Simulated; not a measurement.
# From one set of inputs to another, one input at a time

Model: heavy doping: band filling, gap narrowing, band tails and the effective intrinsic density. Computed by a small Python program. Command: `OMP_NUM_THREADS=1 python calculate.py 3024568 3024569 out.jsonl gapnarrow ladder`. One thread of a shared host (Intel(R) Xeon(R) Processor @ 2.30GHz), about 0.06 s of CPU time with the checks.

An n-type crystal above its Mott density, with all dopants ionised: n = N_D - N_A, ionised centres N_I = N_D + N_A. Valleys are taken as spherical with mass m_e.

The inputs printed are set A. Set A is modelled on beta-Ga2O3; the values taken over come from a set modelled on silicon. Inputs not listed in the table keep their values of set A, so the rows need not describe a real material.

Inputs (values chosen for the exercise, modelled on beta-Ga2O3):
```
quantity                      value   unit
gap E_g                        4.83     eV
electron mass m_e             0.282    m_0
valleys M_c                       1      -
hole mass m_h                   2.9    m_0
dielectric constant eps        10.5      -
donor density N_D           2.6e+19  cm^-3
compensation ratio N_A/N_D      0.3      -
temperature T                   300      K
```

Conduction band: parabolic.

Constants: a_0 = 0.529177210903 angstrom; Ry = 13.605693123 eV; k_B = 8.617333262e-05 eV/K; hbar^2/(2 m_0) = 3.80998212 eV angstrom^2; e = 1.602176634e-19 C; eps_0 = 8.8541878128e-12 F/m; e^2/(4 pi eps_0) = 14.39964548 eV angstrom.

Method:
- n = N_D (1 - ratio); Ry* = Ry m_e/eps^2, a* = a_0 eps/m_e; r_s = (3/(4 pi n))^(1/3)/a*; k_F = (3 pi^2 n/M_c)^(1/3); Mott density (0.26/a*)^3.
- n = M_c (1/(2 pi^2)) (m_e/(hbar^2/2m_0))^(3/2) int sqrt(E) f dE, f = 1/(1 + exp((E - E_F)/k_B T)); trapezoid rule in t = sqrt(E/k_B T), step 0.02 up to 12; E_F by bisection from the band edge.
- At T = 0, E_F = (hbar^2/2m_0) k_F^2/m_e; dn/dE_F uses f (1 - f)/k_B T in place of f.
- Screening: q^2 = (e/(eps eps_0)) dn/dE_F. Exchange lowers the conduction band by (1/pi) k_F e^2/(4 pi eps_0 eps) (T = 0 Hartree-Fock at k_F, taken as a rigid shift). Screening raises the valence band by (q/2) e^2/(4 pi eps_0 eps) (static Coulomb hole). The narrowing is the sum; electron correlation and carrier-ion shifts are left out. Root-mean-square potential of randomly placed ions: V_rms = (e^2/(4 pi eps_0 eps)) sqrt(2 pi N_I/q).
- Absorption edge of a direct gap, from the valence band at k_F (T = 0 value) to the Fermi level: E_g - narrowing + E_F + (hbar^2/2m_0) k_F^2/m_h, k_F = (3 pi^2 n)^(1/3); the shift is the edge less E_g. n p/n_i^2 = exp(narrowing/k_B T) x (n/N) exp(-E_F/k_B T), N being the limit of n exp(-E_F/k_B T) far below the edge (taken at E_F = -12 k_B T); apparent narrowing = k_B T ln(n p/n_i^2).

Each row keeps all changes above it:
```
input moved                   from       to  gap narrowing (meV)  screening length 1/q (angstrom)  shift of the absorption edge (meV)
set A                            -        -                83.08                           14.418                                8.05
electron mass m_e (m_0)      0.282     0.33                86.11                           13.555                               -9.43
donor density N_D (cm^-3)  2.6e+19  1.9e+20               143.61                            9.183                              175.13
hole mass m_h (m_0)            2.9    0.806               143.61                            9.183                              260.25
dielectric constant eps       10.5     11.5               128.09                            9.610                              275.77
temperature T (K)              300      400               127.90                            9.638                              274.41
gap E_g (eV)                  4.83     1.13               127.90                            9.638                              274.41
```

Where does the difference come from?

gap narrowing goes from 83.1 to 128, a factor 1.54 in all. The largest single move comes from donor density N_D (a factor 1.67), and dielectric constant eps works against it (a factor 0.892). Screening length 1/q goes from 14.4 to 9.64, a factor 0.668 in all. The largest single move comes from donor density N_D (a factor 0.677), and dielectric constant eps works against it (a factor 1.05). Shift of the absorption edge goes from 8.05 to 274, +266 in all. The largest single move comes from donor density N_D (+185). The single moves hold for this order of the switches; the total does not depend on the order.

Caution (rows electron mass m_e): V_rms exceeds both E_F and k_B T, so band tails reshape the edge. Caution (rows electron mass m_e): r_s is above 1.2, where these high-density terms are rough. Caution (rows donor density N_D, hole mass m_h, dielectric constant eps, temperature T, gap E_g): the screening length is well below a*, where static Thomas-Fermi screening overstates the Coulomb hole. Caution (rows gap E_g): E_F exceeds a tenth of the gap, so the parabolic band overstates it, by tens of per cent once E_F nears E_g; higher valleys may fill as well.

Extremes, crossings and ranges named in words are read from the listed rows.
